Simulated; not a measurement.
Changing the electrical oxide thickness t: thermal, flicker and telegraph noise of a field-effect transistor. Computed by a small Python program. Command: `OMP_NUM_THREADS=1 python calculate.py 3013423 3013424 out.jsonl noise sweep`. One thread of a shared host (Intel(R) Xeon(R) Processor @ 2.30GHz), about 0.01 s of CPU time with the checks.

Strong inversion, threshold roll-off and channel-length modulation left out; noise sources are uncorrelated and are given as one-sided spectral densities.

Inputs (values chosen for the exercise, modelled on a silicon n-channel):
```
quantity,value,unit
width W,2.7,micrometre
length L,710,nm
mobility mu,120,cm^2/(V s)
saturation velocity v_s,0.83,1e7 cm/s
overdrive V_ov,0.53,V
thermal noise factor gamma,1.5,-
oxide trap density N_t,9.4e+17,1/(eV cm^3)
oxide barrier phi,2.4,eV
oxide mass m_ox,0.29,m_0
frequency f,60,Hz
temperature T,200,K
```

Operating region: saturation. Flicker model: number fluctuation.

Constants: eps_0 = 8.8541878128e-12 F/m; hbar = 1.054571817e-34 J s; m_0 = 9.1093837015e-31 kg; e = 1.602176634e-19 C; k_B = 8.617333262e-05 eV/K; k_B = 1.380649e-23 J/K.

Method:
- C_ox = 3.9 eps_0/t; V_c = 2 v_s L/mu; I = W C_ox v_s V_ov^2/(V_ov + V_c); g_m = W C_ox v_s V_ov (V_ov + 2 V_c)/(V_ov + V_c)^2; g_d0 = mu C_ox (W/L) V_ov.
- Tunnelling length lambda = hbar/(2 sqrt(2 m_ox phi)); flat-band noise S_Vfb = e^2 k_B T lambda N_t/(W L C_ox^2 f). S_I = g_m^2 S_Vfb.
- Thermal: S_I = 4 k_B T gamma g_d0; input-referred S_V = S_I/g_m^2; corner f_c where flicker equals thermal.
- Total input noise from 1 Hz to f_c: sqrt(S_V,thermal [f_c ln(f_c/1 Hz) + f_c - 1 Hz]).
- Active traps per decade of time constant: N_dec = N_t k_B T W L lambda ln(10); a single trap at the interface shifts the threshold by e/(W L C_ox) and the current by g_m times that; tunnelling depth for frequency f, z = lambda ln(1/(2 pi f tau_0)), tau_0 = 1e-10 s.

One run for each value:
```
electrical oxide thickness t (nm),S_Vfb (V^2/Hz),corner frequency f_c (Hz),input-referred thermal noise (nV/sqrt(Hz)),threshold step of one trap (mV)
1.0,3.5471e-13,9.1699e+05,4.818,0.002420
1.4,6.9524e-13,1.2838e+06,5.700,0.003388
1.9,1.2805e-12,1.7423e+06,6.641,0.004599
2.7,2.5859e-12,2.4759e+06,7.916,0.006535
3.7,4.8560e-12,3.3929e+06,9.267,0.008955
5.2,9.5915e-12,4.7684e+06,10.986,0.012586
7.2,1.8388e-11,6.6023e+06,12.927,0.017426
10.0,3.5471e-11,9.1699e+06,15.235,0.024203
```

Over the rows, S_Vfb (V^2/Hz) rises from 3.55e-13 to 3.55e-11 (exponent d ln y / d ln x about 2.0 throughout); corner frequency f_c (Hz) rises from 917000 to 9.17e6 (exponent d ln y / d ln x about 1.0 throughout); input-referred thermal noise (nV/sqrt(Hz)) rises from 4.82 to 15.2 (exponent d ln y / d ln x about 0.50 throughout).

Caution (rows 1.00, 1.40, 1.90): the probed depth exceeds the electrical oxide thickness, so in a plain SiO2 film traps would exchange with the gate and the 1/f law flattens.
